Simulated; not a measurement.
Sublimation growth of silicon carbide: vapour species, transport through an inert gas, growth rate and heat balance: one step, computed by a small program. Command: `OMP_NUM_THREADS=1 python calculate.py 3120259 3120260 out.jsonl pvt walk`. One thread of a shared host (Intel(R) Xeon(R) Processor @ 2.30GHz), about 0.01 s of CPU time with the checks.

One-dimensional transport from source to seed; both surfaces are in equilibrium with SiC and carbon. Silicon is in excess in the vapour, so the carbon flux sets the growth. Molar volume of SiC 12.47 cm^3/mol; masses 28.09, 68.18 and 52.11 g/mol for Si, Si2C and SiC2.

Question. Transport and growth rate. log10(p_i/Pa) = A_i - B_i/T. D = D0 (T_m/273)^n (1e5/p) at the mean temperature T_m. Flux of species i: J_i = (p_source - p_seed)/(R_d + R_i), R_d = k_B T_m L/D, R_i = 2 sqrt(2 pi m_i k_B T_m)/alpha for the two surfaces. Growth rate = (J_Si2C + 2 J_SiC2) V_m/N_A. Excess silicon = (J_Si + 2 J_Si2C + J_SiC2)/(J_Si2C + 2 J_SiC2) - 1.

Inputs (values chosen for the exercise, of the order of those over SiC in contact with graphite):
```
quantity,value,unit
A(Si),12.8,-
B(Si),27490,K
A(Si2C),14.93,-
B(Si2C),34160,K
A(SiC2),15.11,-
B(SiC2),34140,K
seed temperature T,2340,K
source less seed temperature,17,K
gap L,2.7,cm
inert gas pressure p,6600,Pa
diffusivity at 273 K and 1e5 Pa,0.11,cm^2/s
temperature exponent of D,1.71,-
sticking coefficient alpha,0.088,-
boule length,3.6,cm
```

Constants: k_B = 1.380649e-23 J/K; u = 1.6605390666e-27 kg; N_A = 6.02214076e+23 1/mol.

Give: D; R_d/R_i for SiC2; fluxes; growth rate; excess silicon per SiC grown; time for the boule at this rate.

Answer.

D = 66.079 cm^2/s

R_d/R_i for SiC2 = 43.905

fluxes (1/(cm^2 s)): Si 1.8033e+15, Si2C 4.3319e+14, SiC2 6.7039e+14

growth rate = 0.0013224 mm/h

excess silicon per SiC grown = 0.88284

time for the boule at this rate = 27223 h

Diffusion through the gas limits the rate. These fluxes carry 0.88 silicon atoms per SiC beyond what growth needs; they must escape or react with the walls, and the source is left rich in carbon.
